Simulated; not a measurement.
Inside a calculation: Schottky barriers and band offsets from neutrality levels. Values are carried at full precision from step to step, so a last printed digit may differ when a step is redone from the rounded ones.

Pinning factor S = 1/(1 + 0.1 (eps - 1)^2); depth of the neutrality level below vacuum PhiN = chi + Eg - EN. Barrier for electrons phi_n = S (WM - PhiN) + (PhiN - chi), for holes phi_p = Eg - phi_n; effective work function PhiN + S (WM - PhiN).

Constants: e^2/(4 pi eps0) = 14.39964547 eV angstrom.

Inputs chosen for the exercise: Eg1 = 1.1 eV (gap of material 1, near Si); chi1 = 4.09 eV (its electron affinity); eps1 = 11.62 (its optical dielectric constant); EN1 = 0.32 eV (its neutrality level above the valence top); WM = 5.58 eV (work function of a metal); Eg2 = 3.09 eV (gap of material 2, near TiO2); chi2 = 3.79 eV (its electron affinity); eps2 = 7.82 (its optical dielectric constant); EN2 = 2.05 eV (its neutrality level above the valence top); dl = 3.2 angstrom (width of the interface dipole layer); ei = 2 (its dielectric constant).

## Barrier of a metal contact

Compare with the Schottky-Mott value WM - chi (S = 1) and full pinning (S = 0).

S = 0.0814
PhiN = 4.870 eV
phi_n = 0.838 eV
phi_p = 0.262 eV
phi_n for S = 1 and S = 0 (eV): 1.490  0.780

The barrier lies 8 % of the way from the pinned to the Schottky-Mott value.

## Band offsets of two materials

Offset of the conduction edges, dEc = Ec(2) - Ec(1) = (chi1 - PhiN1) - (chi2 - PhiN2) + S (PhiN1 - PhiN2), PhiN = chi + Eg - EN, S = 1/(1 + 0.1 (eps - 1)^2) of the material with the wider gap; dEv = Ev(1) - Ev(2) = Eg2 - Eg1 - dEc.

Compare with the affinity rule (S = 1) and aligned neutrality levels (S = 0).

PhiN1, PhiN2 (eV): 4.870  4.830

S = 0.1770
dEc = 0.267 eV
dEv = 1.723 eV
dEc for S = 1 and S = 0 (eV): 0.300  0.260

As a gate insulator on material 1, material 2 should offer 1 eV at each edge; it fails at the conduction edge (smaller barrier 0.27 eV, for electrons).

## The density of gap states that S implies

S and PhiN are those of material 1, from the metal contact. In the picture of a dipole layer, S = 1/(1 + 4 pi (e^2/4 pi eps0) D dl/ei) with D states per area and energy. The charge in the gap states is D (WM - PhiN) S electrons missing per area, and the dipole step is (1 - S)(WM - PhiN). 1 angstrom^-2 = 1e16 cm^-2.

D = 3.896e+14 1/(cm^2 eV)
electrons missing from the gap states (negative: in excess) = 2.25e+13 cm^-2
dipole step = 0.652 eV

A surface holds about 1e15 atoms per cm^2, so 2.3 % of an electron per atom makes this step.

## Checks

- Offset for S = 1 against the difference of the affinities (eV): both 0.300.

A small program: `OMP_NUM_THREADS=1 python calculate.py 1880801 1880802 out.jsonl`; about 0.01 s, one thread, shared Intel(R) Xeon(R) Processor @ 2.30GHz.

The run behind this needed under 0.01 s on one thread of Intel Xeon at 2.3 GHz. The host was shared with other jobs.
